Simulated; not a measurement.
# Worked calculation: p-channel MOS with a buried SiGe layer: buried and surface channels

A small program, `OMP_NUM_THREADS=1 python calculate.py 2042087 2042088 out.jsonl`; Intel Xeon 2.30GHz, shared host, one thread, about 0.02 s. Printed values are rounded.

Gate, insulator, undoped silicon cap (tc), undoped SiGe layer (tw), n-type body with full ionisation. One permittivity for all semiconductor layers. u is the upward band bending at the top of the SiGe layer, where the buried holes p2 sit as a sheet; the surface holes p1 sit at the insulator. Each sheet is one two-dimensional band: p = D Vt ln(1 + exp(eta)), D = m m0 q/(pi hbar^2). E0 = Eg - Vt ln(Nc/Nd) is the height of the Fermi level above the valence edge in the neutral body. Cox = eps0 eox/tox.

Inputs (values chosen for the exercise); band and dielectric values close to those of silicon:
```
symbol,value,unit,meaning
T,300,K,temperature
Eg,1.12,eV,band gap
eps_r,11.8,,relative permittivity
Nc,2.75e19,cm^-3,conduction-band density of states at T
eox,8.84,,relative permittivity of the gate insulator (close to aluminium oxide)
tox,5.2,nm,insulator thickness
Nd,8.5e17,cm^-3,donor density of the body below the channel
Vfb,0.51,V,flat-band voltage
x,0.18,,germanium fraction of the buried layer
kv,0.72,eV,valence-band offset per unit of x
tc,5.4,nm,silicon cap thickness
tw,4.4,nm,thickness of the SiGe layer
m1,0.58,m0,density-of-states mass of holes at the surface
m2,0.27,m0,density-of-states mass of holes in the SiGe
u1,89,cm^2/(V s),hole mobility at the surface
u2,150,cm^2/(V s),hole mobility in the SiGe
Eq,0.04,eV,"quantisation energy, taken equal in both channels"
Vg,-2.4,V,gate voltage
```

Constants: q = 1.602176634e-19 C, kB = 1.380649e-23 J/K, hbar = 1.054571817e-34 J s, m0 = 9.1093837015e-31 kg, Vt = kB T/q, eps0 = 8.8541878128e-14 F/cm where lengths are in cm. Results are converted to the units shown.

Range of the model: Fixed quantisation energies and sheet charges are rough: real levels rise with the field, and thin caps let the two channels merge.

## Starting value

u = 0.86 V.

u at the start = 0.86 V

## Iteration 1: new u

Depletion below the SiGe: u - Vt = q Nd W^2/(2 eps0 eps_r) + q Nd W tw/(eps0 eps_r); N_dep = Nd W; eta2 = (u + kv x - Eq - E0)/Vt; us = u + q (N_dep + p2) tc/(eps0 eps_r); eta1 = (us - Eq - E0)/Vt; Vg = Vfb - us - q (N_dep + p1 + p2)/Cox. Newton step u(new) = u - (Vg(u) - Vg)/s, s = dVg/du by central differences over 1e-6 V.

W = 31.6452 nm
N_dep = 2.68984e12 cm^-2
p2 = 1.26651e11 cm^-2
us = 1.09323 V
p1 = 7.74675e12 cm^-2
Vg(u) = -1.70760 V
s = -30.5599
u after iteration 1 = 0.882657 V

## Iteration 2: new u

As before.

W = 32.1242 nm
N_dep = 2.73056e12 cm^-2
p2 = 2.95466e11 cm^-2
us = 1.13324 V
p1 = 1.58149e13 cm^-2
Vg(u) = -2.62870 V
s = -51.9801
u after iteration 2 = 0.878257 V

## Iteration 3: new u

As before.

W = 32.0317 nm
N_dep = 2.72269e12 cm^-2
p2 = 2.51157e11 cm^-2
us = 1.12452 V
p1 = 1.39001e13 cm^-2
Vg(u) = -2.41062 V
s = -47.2117
u after iteration 3 = 0.878032 V

## Course of the iteration

Stop when the step is below 1e-10 V, or after 40 iterations.

Course of the iteration:
```
iteration  u before the step (V)   step (V)
1                           0.86     0.0227
2                       0.882657   -4.40e-3
3                       0.878257   -2.25e-4
4                       0.878032   -5.62e-7
5                       0.878032  -3.50e-12
```

Converged in 5 iterations.

## Hole sheets and mean mobility

converged u = 0.878032 V

Depletion below the SiGe: u - Vt = q Nd W^2/(2 eps0 eps_r) + q Nd W tw/(eps0 eps_r); N_dep = Nd W; eta2 = (u + kv x - Eq - E0)/Vt; us = u + q (N_dep + p2) tc/(eps0 eps_r); eta1 = (us - Eq - E0)/Vt; Vg = Vfb - us - q (N_dep + p1 + p2)/Cox. Share p2/(p1 + p2); mean mobility (u1 p1 + u2 p2)/(p1 + p2); field in the cap q (N_dep + p2)/(eps0 eps_r).

p2 = 2.49067e11 cm^-2
p1 = 1.38069e13 cm^-2
share in the SiGe = 1.77196 %
mean mobility = 90.0809 cm^2/(V s)
field in the cap = 0.455653 MV/cm
drop across the cap = 0.246053 V

The drop across the cap is 1.90 of the offset kv x = 0.130 eV, so the surface is the deeper well for holes.
